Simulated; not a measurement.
# Electron mobility of a polar semiconductor by Rode's iterative solution of the Boltzmann equation, step by step

A worked calculation. Computed by a small Python program that keeps every step. Command: `OMP_NUM_THREADS=1 python calculate.py 3005294 3005295 out.jsonl rode walk`. One thread of a shared host (Intel(R) Xeon(R) Processor @ 2.30GHz), about 0.01 s of CPU time with the checks. Intermediate numbers are printed to about 5 digits and carried at full precision; extremes and crossings named in words are read from the listed rows.

The distribution is f(E) + e F l(E) (-df/dE) cos(theta) for a weak field F, theta counted from the force; l(E) is a mean free path. Elastic processes enter by their momentum rate, polar optical phonons by out- and in-scattering terms. One valley only: where upper valleys lie close, measured mobilities are lower. The density n is prescribed, even where a narrow-gap material would have more intrinsic carriers.

Inputs (values chosen for the exercise, modelled on Ga2O3):

| quantity | value | unit |
|---|---|---|
| effective mass m | 0.276 | m_0 |
| static permittivity eps_s | 10.2 | - |
| high-frequency permittivity eps_inf | 3.6 | - |
| density rho | 5880 | kg/m^3 |
| sound velocity v_l | 6740 | m/s |
| acoustic deformation potential D_A | 6.5 | eV |
| optical phonon energy hbar w | 44.6 | meV |
| electron density n | 4.7e+15 | 1/cm^3 |
| compensation ratio C | 0 | - |
| temperature T | 300 | K |
| grid points per phonon energy s | 6 | - |
| iteration cap | 200 | - |

Band: parabolic. Elastic processes: acoustic, impurity.

Constants: k_B = 8.617333262e-05 eV/K; m_0 = 9.1093837015e-31 kg; e = 1.602176634e-19 C; hbar = 1.054571817e-34 J s; eps_0 = 8.8541878128e-12 F/m; k_B = 1.380649e-23 J/K; hbar = 6.582119569e-16 eV s.

## Fermi level and screening

Parabolic band: E = hbar^2 k^2/(2 m), speed v = hbar k/m, states per spin, volume and energy g(E) = m k/(2 pi^2 hbar^2). Masses are multiplied by m_0 and all formulas are in SI units. The reduced Fermi level eta = E_F/(k_B T) solves n = 2 Z int g f dE with f = 1/(1 + exp(x - eta)) (Z = 1 unless valleys are given); screening length L_s = sqrt(eps_s eps_0 k_B T/(e^2 dn/deta)), dn/deta = 2 Z int g f (1 - f) dE. Integrals over x = E/(k_B T) use 160 Gauss-Legendre points in u = sqrt(x) from 0 to sqrt(max(eta, 0) + 32). N_I = n (1 + C)/(1 - C).

reduced Fermi level eta = -6.6513

screening length L_s = 55.695 nm

ionised impurity density N_I = 4.70e+15 1/cm^3

## Rates on one ladder of the grid

Phonon occupation N_q = 1/(exp(hbar w/(k_B T)) - 1). Acoustic deformation potential (elastic, equipartition, absorption and emission together): 1/tau = 2 pi k_B T D_A^2 g(E)/(hbar rho v_l^2). Singly charged impurities, momentum relaxation: 1/tau = N_I e^4 m (1 + 2 alpha E) Phi/(8 pi (eps_s eps_0)^2 hbar^3 k^3), with alpha = 0 for a parabolic band. Brooks-Herring: Phi = ln(1 + b) - b/(1 + b), b = 4 k^2 L_s^2. Polar optical, unscreened: W = e^2 w (1/eps_inf - 1/eps_s) m (1 + 2 alpha E') ln|(k + k')/(k - k')| / (4 pi eps_0 hbar^2 k), times N_q for absorption (E' = E + hbar w) and N_q + 1 for emission (E' = E - hbar w > 0), with alpha = 0 for a parabolic band; mean cosine of the angle <cos> = (k^2 + k'^2)/(2 k k') - 1/ln|(k + k')/(k - k')|. Energy grid E_j = (j + 1/2) hbar w/s, j = 0, 1, ..., up to (max(eta, 0) + 18) k_B T, so that E_j +/- hbar w are grid points; l = 0 beyond the grid; integrals are sums times the spacing. With f' = f(E'): out-scattering S_o = sum over absorption and emission of W (1 - f')/(1 - f); nu = sum of elastic rates; the in-scattering weights are c+ = W_abs <cos> (1 - f')/(1 - f) for E' = E + hbar w and c- likewise for emission.

Points j = s/2, s/2 + s, ... (the first seven rungs, or as many as the grid holds), rates in 1e12/s:

| E (meV) | v (m/s) | nu | S_o | c+ | c- |
|---|---|---|---|---|---|
| 26.02 | 1.8209e+05 | 0.7657 | 44.68 | 18.637 | 0.00 |
| 70.62 | 3.0000e+05 | 0.8894 | 192.65 | 22.503 | 63.45 |
| 115.22 | 3.8320e+05 | 1.0834 | 215.88 | 23.198 | 98.88 |
| 159.82 | 4.5132e+05 | 1.2570 | 215.68 | 23.168 | 110.57 |
| 204.42 | 5.1042e+05 | 1.4123 | 211.22 | 22.905 | 115.00 |
| 249.02 | 5.6336e+05 | 1.5533 | 205.90 | 22.562 | 116.50 |
| 293.62 | 6.1173e+05 | 1.6832 | 200.62 | 22.196 | 116.64 |

Points one phonon energy apart are coupled only to each other, so the grid falls into s independent ladders.

## The first two iterations on one ladder of the grid

Iteration: l_new(E) = [v(E) + c+ l(E + hbar w) + c- l(E - hbar w)]/(nu + S_o), from l = 0.

l after iteration 1 (nm): 4.0070  1.5501  1.7662  2.0804  2.4005  2.7155  3.0238

l after iteration 2 (all rungs but the last shown) (nm): 4.6427  3.0692  2.6952  3.2370  3.8182  4.3924

In-scattering lengthens l on the lowest rung by 15.9 % and on the second by 98.0 % in this step.

## The whole iteration

mu = e sum g v l f (1 - f) / (3 k_B T sum g f) over the grid; stop when mu changes by less than 1e-8 of itself.

Course of the iteration:

| iteration | mu (cm^2/(V s)) | relative change |
|---|---|---|
| 1 | 73.55 | 1.0000e+00 |
| 2 | 96.09 | 2.3459e-01 |
| 3 | 109.20 | 1.2001e-01 |
| 4 | 113.82 | 4.0596e-02 |
| 5 | 116.59 | 2.3811e-02 |
| 6 | 117.60 | 8.5771e-03 |
| 7 | 118.22 | 5.2526e-03 |
| ... | ... | ... |
| 20 | 118.71 | 3.6778e-07 |
| 21 | 118.71 | 2.4832e-07 |
| 22 | 118.71 | 9.1259e-08 |
| 23 | 118.71 | 6.2081e-08 |
| 24 | 118.71 | 2.2773e-08 |
| 25 | 118.71 | 1.5596e-08 |
| 26 | 118.71 | 5.7105e-09 |

mobility mu = 118.71 cm^2/(V s)

iterations = 26

Converged in 26 iterations; mu rises at every step, from 73.55 to 118.7, since each step returns more of the forward-scattered current.

## Approximations against the iterative solution

Self-energy RTA: l = v/(nu + S_o), the first iteration. Momentum RTA: l = v/(nu + S_o - c+ v(E + hbar w)/v - c- v(E - hbar w)/v), listed only where the denominator is positive on the whole grid. The polar-only value solves the same system with nu = 0; the elastic value takes l = v/nu.

Mobilities:

| method | mu (cm^2/(V s)) | deviation (%) |
|---|---|---|
| iterative solution | 118.7 | 0.0 |
| self-energy RTA | 73.5 | -38.0 |
| momentum RTA | 194.3 | 63.6 |
| polar phonons alone, exact | 121.3 | 2.1 |
| elastic processes alone | 7089.4 | 5872.1 |
| Matthiessen's rule on the last two | 119.2 | 0.4 |

self-energy RTA mobility = 73.550 cm^2/(V s)

polar-phonon mobility = 121.25 cm^2/(V s)

elastic mobility = 7089.4 cm^2/(V s)

error of the self-energy RTA = -38.042 %

The self-energy RTA is 38.0 % low: it counts every polar event as a full loss of current, though forward events keep part of it. Here hbar w/k_B T = 1.73. Matthiessen's rule is 0.4 % high. The momentum RTA deviates by +63.6 %.

Checks made by the program: iterated mobility against a direct solution of the banded linear system (relative difference 7e-09).
